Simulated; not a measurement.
Worked calculation: diffusion-limited precipitation (Ham) of oxygen in silicon, with curvature and internal gettering. Computed by a small Python program that keeps every step. Command: `OMP_NUM_THREADS=1 python calculate.py 3028429 3028430 out.jsonl oxyprecip walk`. One thread of a shared host (Intel(R) Xeon(R) Processor @ 2.30GHz), about 0.03 s of CPU time with the checks. Intermediate numbers are printed to about 6 digits and carried at full precision; extremes and crossings named in words are read from the listed rows.

N equal spheres grow from a supersaturated solution; each draws the steady flux of an isolated sphere, and the matrix concentration C falls as they grow.

Inputs (values chosen for the exercise, modelled on interstitial oxygen and iron in Czochralski silicon): oxygen concentration C0 = 7.2e+17 1/cm^3; solubility prefactor = 7.7e+22 1/cm^3; solubility energy = 1.51 eV; diffusion prefactor = 0.12 cm^2/s; diffusion energy = 2.53 eV; oxygen density in the precipitate C_p = 4.6e+22 1/cm^3; interface energy gamma = 0.3 J/m^2; precipitate density N = 1.2e+09 1/cm^3; starting radius r0 = 2.3 nm; temperature T = 800 C; time t = 1.7 h; metal diffusion prefactor = 0.0012 cm^2/s; metal diffusion energy = 0.676 eV; gettering temperature T_g = 400 C.

Constants: k_B = 8.617333262e-05 eV/K; k_B = 1.380649e-23 J/K.

## Solubility, diffusivity and critical radius

C* and D are prefactor x exp(-energy/(k_B T)); S = C0/C*; capillary length l = 2 gamma/(C_p k_B T); critical radius r_c = l/ln S (strain ignored). Temperatures in kelvin are T(C) + 273.15.

solubility C* = 6.23960e+15 1/cm^3

diffusivity D = 1.57643e-13 cm^2/s

supersaturation S = 115.392

capillary length l = 0.880339 nm

critical radius r_c = 0.185399 nm

r0 is 12.41 times r_c, so the particles grow. Caution: a critical radius of a few angstrom is a cluster of a few atoms, where a continuum interface energy is only a guide.

## Ham scales

Final radius without curvature: r_f = (r0^3 + 3 (C0 - C*)/(4 pi N C_p))^(1/3); time constant tau = 1/(4 pi N D r_f). Early law: r^2 = r0^2 + 2 D t (C0 - C*)/C_p.

final radius r_f = 145.605 nm

time constant tau = 8025.21 h

radius from the early law = 2.87819 nm

## Growth for the time t

dr/dt = D (C - C* exp(l/r))/(C_p r), C = C0 - (4 pi/3) N C_p (r^3 - r0^3), integrated adaptively (tolerance 1e-10); oxygen precipitated = C0 - C, its share of the excess = (C0 - C)/(C0 - C*).

radius r = 2.87635 nm

oxygen precipitated = 2.68913e+12 1/cm^3

share of the excess precipitated = 3.76755e-06

t/tau = 2.12e-4: depletion is not yet felt.

## Full kinetics against the limiting laws

Share precipitated = (4 pi/3) N C_p (r^3 - r0^3)/(C0 - C*). Early law as above; Avrami form 1 - exp(-(2t/(3 tau))^(3/2)), which has the early slope for r0 = 0; late law 1 - share proportional to exp(-t/tau). Early-law shares above 1 are formal, as that law ignores depletion.

Course of precipitation:
```
t/tau    t (h)   r (nm)  share, full  share, early law  share, Avrami
0.03     240.8   20.701  2.86961e-03       2.87758e-03    2.82443e-03
0.10     802.5   37.528  1.71176e-02       1.73060e-02    1.70660e-02
0.20    1605.0   52.697  4.74017e-02       4.88191e-02    4.75203e-02
0.40    3210.1   73.219  1.27156e-01       1.37895e-01    1.28645e-01
0.70    5617.6   93.651  2.66076e-01       3.19045e-01    2.72975e-01
1.00    8025.2  107.640  4.04006e-01       5.44632e-01    4.19770e-01
1.50   12037.8  122.783  5.99637e-01       1.00037e+00    6.32121e-01
2.00   16050.4  131.802  7.41724e-01       1.54003e+00    7.85533e-01
3.00   24075.6  140.532  8.99088e-01       2.82895e+00    9.40894e-01
4.00   32100.8  143.737  9.62016e-01       4.35525e+00    9.87153e-01
```

The share grows as t^1.47 between the second and third rows (3/2 for negligible r0). The early law is within 10 % in 4 of the 10 rows. Between the last rows 1 - share decays at a rate 0.98/tau (1/tau in the late limit without curvature). The Avrami form gives 0.632 against 0.600 at 1.5 tau and 0.987 against 0.962 at 4 tau; its exponent keeps growing as t^(3/2), and it leaves out the curvature that keeps some oxygen in solution.

## Gettering of a fast metal

The precipitates act as perfect sinks: tau_g = 1/(4 pi N r D_m) with r after the time t, D_m = prefactor x exp(-energy/(k_B T_g)); mean spacing N^(-1/3).

metal diffusivity D_m = 1.04247e-08 cm^2/s

gettering time tau_g = 22115.8 s

mean spacing = 9.41036 um

Caution: one size class, no nucleation, no strain and no self-interstitials: real distributions coarsen, and the sinks work only while the metal is supersaturated.

Checks made by the program: integration without curvature against Ham's closed form (relative difference 2e-10).
